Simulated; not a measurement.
Sublimation growth of silicon carbide: vapour species, transport through an inert gas, growth rate and heat balance: one step, computed by a small program.

One-dimensional transport from source to seed; both surfaces are in equilibrium with SiC and carbon. Silicon is in excess in the vapour, so the carbon flux sets the growth. Molar volume of SiC 12.47 cm^3/mol; masses 28.09, 68.18 and 52.11 g/mol for Si, Si2C and SiC2.

Question. Transport and growth rate. log10(p_i/Pa) = A_i - B_i/T. D = D0 (T_m/273)^n (1e5/p) at the mean temperature T_m. Flux of species i: J_i = (p_source - p_seed)/(R_d + R_i), R_d = k_B T_m L/D, R_i = 2 sqrt(2 pi m_i k_B T_m)/alpha for the two surfaces. Growth rate = (J_Si2C + 2 J_SiC2) V_m/N_A. Excess silicon = (J_Si + 2 J_Si2C + J_SiC2)/(J_Si2C + 2 J_SiC2) - 1.

Inputs (values chosen for the exercise, of the order of those over SiC in contact with graphite):

| quantity | value | unit |
|---|---|---|
| A(Si) | 12.8 | - |
| B(Si) | 27540 | K |
| A(Si2C) | 14.9 | - |
| B(Si2C) | 34230 | K |
| A(SiC2) | 15.12 | - |
| B(SiC2) | 34070 | K |
| seed temperature T | 2320 | K |
| source less seed temperature | 130 | K |
| gap L | 3.3 | cm |
| inert gas pressure p | 2600 | Pa |
| diffusivity at 273 K and 1e5 Pa | 0.1 | cm^2/s |
| temperature exponent of D | 1.84 | - |
| sticking coefficient alpha | 0.43 | - |
| boule length | 1.4 | cm |

Constants: k_B = 1.380649e-23 J/K; u = 1.6605390666e-27 kg; N_A = 6.02214076e+23 1/mol.

Give: D; R_d/R_i for SiC2; fluxes; growth rate; excess silicon per SiC grown; time for the boule at this rate.

Answer.

D = 207.5 cm^2/s

R_d/R_i for SiC2 = 84.14

fluxes (1/(cm^2 s)): Si 5.252e+16, Si2C 1.335e+16, SiC2 2.575e+16

growth rate = 0.04834 mm/h

excess silicon per SiC grown = 0.6187

time for the boule at this rate = 289.6 h

Diffusion through the gas limits the rate. These fluxes carry 0.62 silicon atoms per SiC beyond what growth needs; they must escape or react with the walls, and the source is left rich in carbon.
